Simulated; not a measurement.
Worked calculation: Hueckel theory of the pi electrons, for the molecule C1=Cc2ccccc21 (SMILES; centres numbered as the heavy atoms are written). Computed by a small Python program that keeps every step. Settings: charge = 0. Command: `OMP_NUM_THREADS=1 python calculate.py 23671 23672 out.jsonl` (the two numbers bound the seeds that draw the settings). One thread of a shared host (Intel(R) Xeon(R) Processor @ 2.60GHz), about 0.01 s of CPU time with the checks.

## The Hueckel matrix

Centres:
```
centre  z_r, pi electrons of the neutral centre         h
1C                                            1  0.000000
2C                                            1  0.000000
3C                                            1  0.000000
4C                                            1  0.000000
5C                                            1  0.000000
6C                                            1  0.000000
7C                                            1  0.000000
8C                                            1  0.000000
```

Bonds:
```
i  j  k
1  2  1
2  3  1
3  4  1
4  5  1
5  6  1
6  7  1
7  8  1
8  1  1
8  3  1
```

H_rr = alpha + h_r beta, H_rs = k_rs beta for bonded centres.

Hueckel matrix in units of beta (H = alpha + beta A):
```
          1C        2C        3C        4C        5C        6C        7C        8C
1C  0.000000  1.000000  0.000000  0.000000  0.000000  0.000000  0.000000  1.000000
2C  1.000000  0.000000  1.000000  0.000000  0.000000  0.000000  0.000000  0.000000
3C  0.000000  1.000000  0.000000  1.000000  0.000000  0.000000  0.000000  1.000000
4C  0.000000  0.000000  1.000000  0.000000  1.000000  0.000000  0.000000  0.000000
5C  0.000000  0.000000  0.000000  1.000000  0.000000  1.000000  0.000000  0.000000
6C  0.000000  0.000000  0.000000  0.000000  1.000000  0.000000  1.000000  0.000000
7C  0.000000  0.000000  0.000000  0.000000  0.000000  1.000000  0.000000  1.000000
8C  1.000000  0.000000  1.000000  0.000000  0.000000  0.000000  1.000000  0.000000
```

## Orbitals

pi electrons, sum of z_r less the charge = 8

Diagonalise; E = alpha + x beta with beta < 0, so the largest x are filled first; degenerate levels share their electrons. P = sum n_i c_ri c_si; each orbital has its largest coefficient positive (the first on a tie).

x values: 2.355674  1.477260  1.095294  0.262360  -0.262360  -1.095294  -1.477260  -2.355674

occupations: 2.000000  2.000000  2.000000  2.000000  0.000000  0.000000  0.000000  0.000000

coefficients:
```
         MO1        MO2        MO3        MO4        MO5        MO6        MO7        MO8
1C  0.357060  -0.335497  -0.160119   0.484057   0.484057   0.160119  -0.335497   0.357060
2C  0.357060  -0.335497   0.160119   0.484057  -0.484057   0.160119   0.335497  -0.357060
3C  0.484057  -0.160119   0.335497  -0.357060  -0.357060  -0.335497  -0.160119   0.484057
4C  0.299164   0.259079   0.542846  -0.220675   0.220675   0.542846  -0.259079  -0.299164
5C  0.220675   0.542846   0.259079   0.299164   0.299164  -0.259079   0.542846   0.220675
6C  0.220675   0.542846  -0.259079   0.299164  -0.299164  -0.259079  -0.542846  -0.220675
7C  0.299164   0.259079  -0.542846  -0.220675  -0.220675   0.542846   0.259079   0.299164
8C  0.484057  -0.160119  -0.335497  -0.357060   0.357060  -0.335497   0.160119  -0.484057
```

charge and bond-order matrix P:
```
           1C         2C         3C         4C         5C         6C         7C         8C
1C   1.000000   0.897447   0.000000  -0.347681   0.000000   0.165934   0.000000   0.214878
2C   0.897447   1.000000   0.214878   0.000000   0.165934   0.000000  -0.347681   0.000000
3C   0.000000   0.214878   1.000000   0.728493   0.000000  -0.347681   0.000000   0.549766
4C  -0.347681   0.000000   0.728493   1.000000   0.562559   0.000000  -0.178727   0.000000
5C   0.000000   0.165934   0.000000   0.562559   1.000000   0.731513   0.000000  -0.347681
6C   0.165934   0.000000  -0.347681   0.000000   0.731513   1.000000   0.562559   0.000000
7C   0.000000  -0.347681   0.000000  -0.178727   0.000000   0.562559   1.000000   0.728493
8C   0.214878   0.000000   0.549766   0.000000  -0.347681   0.000000   0.728493   1.000000
```

## Energy, charges, bond orders

E = sum n x; q_r = z_r - P_rr; bond order p = P_rs; free valence = sqrt(3) - sum of p over the bonds of the atom.

pi energy = 8 alpha + this times beta = 10.381176

pi charges: 1C 0.000000, 2C 0.000000, 3C 0.000000, 4C 0.000000, 5C 0.000000, 6C 0.000000, 7C 0.000000, 8C 0.000000

Bond orders and lengths from R = 1.517 - 0.180 p (angstrom, C-C alone):
```
bond         p         R
1-2   0.897447  1.355460
2-3   0.214878  1.478322
3-4   0.728493  1.385871
4-5   0.562559  1.415739
5-6   0.731513  1.385328
6-7   0.562559  1.415739
7-8   0.728493  1.385871
8-1   0.214878  1.478322
8-3   0.549766  1.418042
```

free valence of the carbons: 1C 0.619725, 2C 0.619725, 3C 0.238913, 4C 0.440999, 5C 0.437979, 6C 0.437979, 7C 0.440999, 8C 0.238913

gap between the highest filled and the next level = 0.524719 |beta|
